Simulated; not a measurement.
Sublimation growth of silicon carbide: vapour species, transport through an inert gas, growth rate and heat balance. Inputs raised by 10 %, one at a time. Computed by a small Python program. Command: `OMP_NUM_THREADS=1 python calculate.py 3120708 3120709 out.jsonl pvt sens`. One thread of a shared host (Intel(R) Xeon(R) Processor @ 2.30GHz), about 0.01 s of CPU time with the checks.

One-dimensional transport from source to seed; both surfaces are in equilibrium with SiC and carbon. Silicon is in excess in the vapour, so the carbon flux sets the growth. Molar volume of SiC 12.47 cm^3/mol; masses 28.09, 68.18 and 52.11 g/mol for Si, Si2C and SiC2.

Inputs (values chosen for the exercise, of the order of those over SiC in contact with graphite): A(Si) = 12.81; B(Si) = 27530 K; A(Si2C) = 14.9; B(Si2C) = 34150 K; A(SiC2) = 15.09; B(SiC2) = 34120 K; seed temperature T = 2380 K; source less seed temperature = 24 K; gap L = 0.74 cm; inert gas pressure p = 810 Pa; diffusivity at 273 K and 1e5 Pa = 0.1 cm^2/s; temperature exponent of D = 1.75; sticking coefficient alpha = 0.84; thermal conductivity of the crystal = 0.16 W/(cm K); heat released per mole of SiC = 570 kJ/mol; boule length = 2.7 cm.

Constants: k_B = 1.380649e-23 J/K; u = 1.6605390666e-27 kg; N_A = 6.02214076e+23 1/mol.

Method:
- log10(p_i/Pa) = A_i - B_i/T.
- D = D0 (T_m/273)^n (1e5/p) at the mean temperature T_m. Flux of species i: J_i = (p_source - p_seed)/(R_d + R_i), R_d = k_B T_m L/D, R_i = 2 sqrt(2 pi m_i k_B T_m)/alpha for the two surfaces. Growth rate = (J_Si2C + 2 J_SiC2) V_m/N_A.
- Excess silicon = (J_Si + 2 J_Si2C + J_SiC2)/(J_Si2C + 2 J_SiC2) - 1.
- The heat of growth q = rate x heat/V_m must flow back through the boule and raises its face by q h/k. With the back of the boule held at T, the face sits at T + x where x = q(T + x, dT - x) h/k; other heat flows are left out.

Runs:
```
input moved                                     from     to  growth rate (mm/h)  rate with self-heating (mm/h)  excess silicon per SiC grown  R_d/R_i for SiC2
base run                                           -      -              0.0910                        0.08508                        0.7899             13.90
source less seed temperature (K)                  24   26.4              0.1018                        0.09514                        0.7867             13.90
gap L (cm)                                      0.74  0.814              0.0833                        0.07828                        0.7885             15.30
inert gas pressure p (Pa)                        810    891              0.0833                        0.07828                        0.7885             15.30
diffusivity at 273 K and 1e5 Pa (cm^2/s)         0.1   0.11              0.0994                        0.09238                        0.7914             12.64
sticking coefficient alpha                      0.84  0.924              0.0916                        0.08558                        0.7885             15.30
thermal conductivity of the crystal (W/(cm K))  0.16  0.176              0.0910                        0.08559                        0.7899             13.90
boule length (cm)                                2.7   2.97              0.0910                        0.08452                        0.7899             13.90
```

Exponents ln(y'/y) / ln(x'/x):
```
input                                growth rate  rate with self-heating  excess silicon per SiC grown  R_d/R_i for SiC2
source less seed temperature               1.174                   1.173                        -0.043            -0.007
gap L                                     -0.934                  -0.875                        -0.019             1.000
inert gas pressure p                      -0.934                  -0.875                        -0.019             1.000
diffusivity at 273 K and 1e5 Pa            0.928                   0.864                         0.020            -1.000
sticking coefficient alpha                 0.066                   0.062                        -0.019             1.000
thermal conductivity of the crystal        0.000                   0.063                         0.000             0.000
boule length                               0.000                  -0.069                         0.000             0.000
```

Among the inputs moved here: growth rate answers most in size to source less seed temperature (exponent +1.174), next to gap L (-0.934); its exponent is below 0.0005 for thermal conductivity of the crystal, boule length. Rate with self-heating answers most in size to source less seed temperature (exponent +1.173), next to gap L (-0.875). Excess silicon per SiC grown answers most in size to source less seed temperature (exponent -0.043), next to diffusivity at 273 K and 1e5 Pa (+0.020); its exponent is below 0.0005 for thermal conductivity of the crystal, boule length. R_d/R_i for SiC2 answers most in size to gap L (exponent +1.000), and about equally to inert gas pressure p (+1.000), diffusivity at 273 K and 1e5 Pa (-1.000), sticking coefficient alpha (+1.000); its exponent is below 0.0005 for thermal conductivity of the crystal, boule length.
